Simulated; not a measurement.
# Worked calculation: interface traps by the conductance method, one level

Computed by a small program: `OMP_NUM_THREADS=1 python calculate.py 2030121 2030122 out.jsonl`, one thread of a shared Intel Xeon 2.30GHz, about 0.01 s for the whole run. Printed values are rounded.

MOS capacitor on an n-type substrate; psi is the band bending, negative in depletion; only majority carriers are counted. The traps exchange electrons with the conduction band; their admittance lies in parallel with Cd, and that pair in series with Cox and Rs. w = 2 pi f.

Parameters, values chosen for the exercise; band and dielectric values close to those of silicon:

| symbol | value | unit | meaning |
|---|---|---|---|
| T | 200 | K | temperature |
| eps_r | 11.5 |  | relative permittivity |
| Nd | 3.7e15 | cm^-3 | donor density |
| EOT | 25 | nm | equivalent oxide thickness |
| ps | -0.188 | V | band bending psi |
| sn | 5.8e-15 | cm^2 | capture cross-section for electrons |
| vth | 1.9e7 | cm/s | thermal velocity |
| Nt | 1e10 | cm^-2 | density of the level |
| Rs | 0.11 | ohm cm^2 | series resistance times area |
| ft | 0.61 |  | occupation of the level at this bias |
| f | 6000 | Hz | signal frequency |

Constants: q = 1.602176634e-19 C, kB = 1.380649e-23 J/K, Vt = kB T/q, eps0 = 8.8541878128e-14 F/cm where lengths are in cm. Results are converted to the units shown.

## Capacitances and time constant

Cox = 3.9 eps0/EOT, LD = sqrt(eps0 eps_r Vt/(q Nd)), u = psi/Vt, Cd = (eps0 eps_r/(sqrt(2) LD)) |exp(u) - 1|/sqrt(exp(u) - u - 1); ns = Nd exp(u); tau = ft/(sn vth ns), Cit = q Nt ft (1 - ft)/Vt.

Cox = 138.125 nF/cm^2
Cd = 42.0394 nF/cm^2
ns = 6.77345e10 cm^-3
tau = 8.17218e-5 s
Cit = 22.1158 nF/cm^2

## Parallel conductance and capacitance

With x = w tau: Gp/w = Cit x/(1 + x^2), Cp = Cd + Cit/(1 + x^2).

x = 3.08084
Gp/w = 6.49427 nF/cm^2
Cp = 44.1473 nF/cm^2

The peak of Gp/w lies at x = 1 with the height 0.5 Cit; this frequency gives 0.294 Cit.

## What the bridge reads

Z = Rs + 1/(i w Cox) + 1/(Gp + i w Cp); the bridge reads 1/Z = Gm + i w Cm.

Cm = 33.5863 nF/cm^2
Gm/w = 3.72925 nF/cm^2

## Extraction from the readings

Ignoring Rs: Gp/w = w Cox^2 Gm/[Gm^2 + w^2 (Cox - Cm)^2].

extracted Gp/w = 6.50218 nF/cm^2

The uncorrected series resistance makes this 0.12 % above the true Gp/w.
